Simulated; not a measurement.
Changing the grain radius R: competing polymorphs of an oxide film: bulk, surface, grain-boundary, dopant and field terms. Computed by a small Python program. Command: `OMP_NUM_THREADS=1 python calculate.py 3023809 3023810 out.jsonl polymorph sweep`. One thread of a shared host (Intel(R) Xeon(R) Processor @ 2.30GHz), about 0.01 s of CPU time with the checks.

Phases: monoclinic m (reference), polar orthorhombic o, tetragonal t. Free energies per formula unit (f.u.); 1 J/m^2 x angstrom^3/nm = 6.241509 meV.

Inputs (values chosen for the exercise, of the order of those of hafnia and zirconia):
```
quantity                                    value          unit
energy of the polar phase o over m           79.6      meV/f.u.
energy of the tetragonal phase t over m       105      meV/f.u.
entropy of o over m                        0.0029  meV/(f.u. K)
entropy of t over m                         0.058  meV/(f.u. K)
surface energy of m                          2.67         J/m^2
surface energy of o                          1.89         J/m^2
surface energy of t                          1.78         J/m^2
grain-boundary energy over surface energy     0.6             -
volume per formula unit Omega                  35    angstrom^3
film thickness h                               24            nm
temperature T                                 500             K
dopant content x                              1.7             %
shift of o per % of dopant                   -2.9      meV/f.u.
shift of t per % of dopant                   -8.3      meV/f.u.
width sigma of ln R                          0.36             -
interlayer thickness (SiO2)                  0.92            nm
```

Geometry: columnar grains in a film.

permittivities of m, o, t: 17  27  35

Method:
- Bulk term b = H - T S + (shift) x, zero for m. The undoped bulk turns from m to t at T = H_t/S_t.
- Area per volume: A = 2/h + f_b/R (two free faces; the side wall 2/R is shared by two grains and carries f_b gamma); G = b + gamma Omega A.
- With G = b + gamma Omega A (b the bulk free energy per formula unit, A the area per volume), two phases i, j cross at A_ij = (b_j - b_i)/(Omega (gamma_i - gamma_j)); o has a window only if A_mo < A_ot.
- Grain radii are log-normal by volume with median R and width sigma; the share with A above A* is that with radius below R*, R* = f_b/(A* - 2/h) (all grains if A* <= 2/h), share = (1/2) erfc[-ln(R*/R)/(sqrt 2 sigma)]. Effective permittivity of a layer of thickness h built of such grains, taken in parallel: sum of share x eps; EOT = interlayer + 3.9 h/eps.

One run for each value:
```
grain radius R (nm)  G(o) - G(m) (meV/f.u.)  G(t) - G(o) (meV/f.u.)  share of o  effective permittivity
2.5                                  18.126                 -19.100           0                  26.420
3.7                                  31.389                 -17.229           0                  19.725
5.5                                  40.432                 -15.954           0                  17.297
8.2                                  46.553                 -15.091           0                  17.011
12.0                                 50.501                 -14.534           0                  17.000
18.0                                 53.341                 -14.133           0                  17.000
27.0                                 55.234                 -13.866           0                  17.000
40.0                                 56.465                 -13.693           0                  17.000
60.0                                 57.317                 -13.573           0                  17.000
```

What does the table show?

Over the rows, G(o) - G(m) (meV/f.u.) rises from 18.1 to 57.3; G(t) - G(o) (meV/f.u.) rises from -19.1 to -13.6; share of o does not change.

Caution (all rows): this is an equilibrium ranking; real films often keep the phase that nucleates first on cooling from t.
